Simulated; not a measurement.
Interface traps by the conductance method, a continuum of levels: two steps of the calculation.

MOS capacitor on an n-type substrate; psi is the band bending, negative in depletion; only majority carriers are counted. The traps exchange electrons with the conduction band; their admittance lies in parallel with Cd, and that pair in series with Cox and Rs. w = 2 pi f.

Inputs (values chosen for the exercise); band and dielectric values close to those of In0.53Ga0.47As:
```
symbol    value         unit                              meaning
T           200            K                          temperature
eps_r      13.8                             relative permittivity
Nd       1.2e16        cm^-3                        donor density
EOT         1.5           nm           equivalent oxide thickness
ps       -0.127            V                     band bending psi
sn      1.6e-17         cm^2  capture cross-section for electrons
vth       4.7e7         cm/s                     thermal velocity
Dit      1.2e12  cm^-2 eV^-1               interface trap density
Rs        0.019     ohm cm^2         series resistance times area
f          1900           Hz                     signal frequency
```

Constants: q = 1.602176634e-19 C, kB = 1.380649e-23 J/K, Vt = kB T/q, eps0 = 8.8541878128e-14 F/cm where lengths are in cm. Results are converted to the units shown.

Task 1. Capacitances and time constant. Cox = 3.9 eps0/EOT, LD = sqrt(eps0 eps_r Vt/(q Nd)), u = psi/Vt, Cd = (eps0 eps_r/(sqrt(2) LD)) |exp(u) - 1|/sqrt(exp(u) - u - 1); ns = Nd exp(u); tau = 1/(sn vth ns), Cit = q Dit (Dit per eV).

Give: Cox; Cd; ns; tau; Cit.

Result 1.

Cox = 2302.1 nF/cm^2
Cd = 103.38 nF/cm^2
ns = 7.5670e12 cm^-3
tau = 1.7574e-4 s
Cit = 192.26 nF/cm^2

Task 2. What the bridge reads. Z = Rs + 1/(i w Cox) + 1/(Gp + i w Cp); the bridge reads 1/Z = Gm + i w Cm.

Cox = 2302.0888 nF/cm^2
Gp/w = 77.284671 nF/cm^2
Cp = 206.56469 nF/cm^2

Wanted: Cm; Gm/w.

Result 2.

Cm = 191.6 nF/cm^2
Gm/w = 65.03 nF/cm^2

Range of the model: In a narrow-gap semiconductor minority carriers respond as well once the bending nears the inversion point; they are left out.

Numbers from a small program (`OMP_NUM_THREADS=1 python calculate.py 2030104 2030105 out.jsonl`; about 0.02 s on one thread of a shared Intel Xeon 2.30GHz).
